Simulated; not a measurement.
Shortcuts against the integral: sheet resistance and Hall data of a diffused or implanted layer. Computed by a small Python program. Command: `OMP_NUM_THREADS=1 python calculate.py 3002707 3002708 out.jsonl layer walk`. One thread of a shared host (Intel(R) Xeon(R) Processor @ 2.30GHz), about 0.01 s of CPU time with the checks.

Carriers are taken equal to the net active doping down to the junction (full ionisation, which deep dopants in wide-gap hosts do not reach; no spill-over, no depletion), and the Hall factor is 1.

Inputs (values chosen for the exercise, modelled on nitrogen in 4H-SiC): mu_min = 39.1 cm^2/(V s); mu_max = 966 cm^2/(V s); N_ref = 2.1e+17 1/cm^3; exponent alpha = 0.6; peak concentration N_0 = 3.3e+20 1/cm^3; length scale l = 22 nm; background doping N_B (opposite type) = 1.7e+16 1/cm^3; solubility limit N_s = 6.9e+19 1/cm^3.

Profile: box. Activation: limited by solubility.

Constants: e = 1.602176634e-19 C.

Method:
- N(x) = N_0 down to x_j = l, dose N_0 l.
- Mobility mu = mu_min + (mu_max - mu_min)/(1 + (N_t/N_ref)^alpha), N_t = active doping + N_B; carriers n = active doping - N_B, active doping min(N, N_s).
- Integrals from x_0 (0 unless stated) to x_j by the midpoint rule on 400 even intervals: 1/R_s = e int n mu dx; sheet density n_s = int n dx; Hall sheet density (int n mu dx)^2/int n mu^2 dx; Hall mobility int n mu^2 dx/int n mu dx.
- Mean conductivity 1/(R_s x_j); mean mobility 1/(e n_s R_s).
- Shortcuts: R_s = 1/(e Q mu) with the dose Q and the mobility at the (active) peak concentration; 1/(e n_s mu) with mu at N_t = n_s/x_j + N_B; 1/(e Q mu_max).

sheet resistance R_s = 614.909 ohm

dose = 7.26e+14 1/cm^2

sheet density n_s = 1.51763e+14 1/cm^2

junction depth x_j = 22 nm

Sheet resistances:
```
method                                   R_s (ohm)  deviation (%)
integral                                    614.91          0.000
dose, mobility at the peak                  128.54        -79.096
n_s, mobility at the mean concentration     614.87         -0.006
dose, mu_max                                  8.90        -98.553
```

What does the comparison show, and why?

The closest shortcut is «n_s, mobility at the mean concentration» (0.0 %). Counting inactive dopants as carriers underestimates R_s.

Extremes, crossings and ranges named in words are read from the listed rows.
